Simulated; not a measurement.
# Changing the wafer thickness d

Model: interstitial-substitutional diffusion of a fast metal impurity in a wafer (kick-out and dissociative mechanisms). Computed by a small Python program. Command: `OMP_NUM_THREADS=1 python calculate.py 3016169 3016170 out.jsonl kickout sweep`. One thread of a shared host (Intel(R) Xeon(R) Processor @ 2.30GHz), about 0.9 s of CPU time with the checks.

The metal moves as an interstitial A_i and dissolves on lattice sites either by kicking out a self-interstitial (A_i = A_s + I) or by filling a vacancy (A_i + V = A_s). With A_i at its solubility, local equilibrium and c = C_s/C_s*, self-interstitials and vacancies obey C_I/C_I* = 1/c and C_V/C_V* = c.

Inputs (values chosen for the exercise, loosely like those of gold in silicon):

| quantity | value | unit |
|---|---|---|
| prefactor of D_i C_i* | 1.4e+21 | 1/(cm s) |
| energy of D_i C_i* | 2.96 | eV |
| prefactor of D_I C_I* | 1.6e+26 | 1/(cm s) |
| energy of D_I C_I* | 4.95 | eV |
| prefactor of D_V C_V* | 3.4e+22 | 1/(cm s) |
| energy of D_V C_V* | 4.15 | eV |
| prefactor of the solubility C_s* | 5.8e+22 | 1/cm^3 |
| energy of C_s* | 1.75 | eV |
| temperature T | 875 | C |
| time t | 16000 | s |

Constants: k_B = 8.617333262e-05 eV/K.

Method:
- Each transport product and the solubility is prefactor x exp(-energy/(k_B T)). D_A = D_i C_i*/C_s*, D_K = D_I C_I*/C_s*, D_F = D_V C_V*/C_s*.
- Temperatures in kelvin are T(C) + 273.15.
- Pure kick-out: the centre rises as c_m = (2/d) sqrt(pi D_K t) while c_m is small. Pure dissociative or sink-rich cases give erfc profiles with depth 2 sqrt(D_F t) or 2 sqrt(D_A t). The short time that the interstitial metal needs to fill the wafer is neglected.
- In defect-free silicon dc/dt = d/dx [(D_K/c^2 + D_F) dc/dx], c = 1 at both faces.
- Numerical solution on half the wafer: 70 cells graded towards the face (edges at (d/2)(j/70)^2.5), flux = -gradient of the potential u = -D_K/c + D_F c, start c = 1e-4, stiff integration with tolerance 1e-6; results hold three digits (further zeros are padding). Metal per area = 2 C_s* x integral of c over the half wafer.

One run for each value:

| wafer thickness d (um) | centre value c, numerical | centre value c_m, closed form | metal dissolved per area (1/cm^2) |
|---|---|---|---|
| 100 | 0.2240 | 0.22328 | 4.31e+12 |
| 150 | 0.1490 | 0.14885 | 4.70e+12 |
| 250 | 0.0894 | 0.08931 | 5.17e+12 |
| 400 | 0.0558 | 0.05582 | 5.56e+12 |
| 600 | 0.0372 | 0.03721 | 5.88e+12 |
| 900 | 0.0248 | 0.02481 | 6.18e+12 |
| 1400 | 0.0159 | 0.01595 | 6.50e+12 |

What does the table show, and why?

Over the rows, centre value c, numerical falls from 0.224 to 0.0159 (exponent d ln y / d ln x about -1.0 throughout); centre value c_m, closed form falls from 0.223 to 0.0159 (exponent d ln y / d ln x about -1.0 throughout); metal dissolved per area (1/cm^2) rises from 4.31e12 to 6.50e12 (exponent d ln y / d ln x 0.21 between the first rows and 0.11 between the last). The exponent of centre value c, numerical stays between -1.01 and -1.00, near -1: the faces are the only sinks.
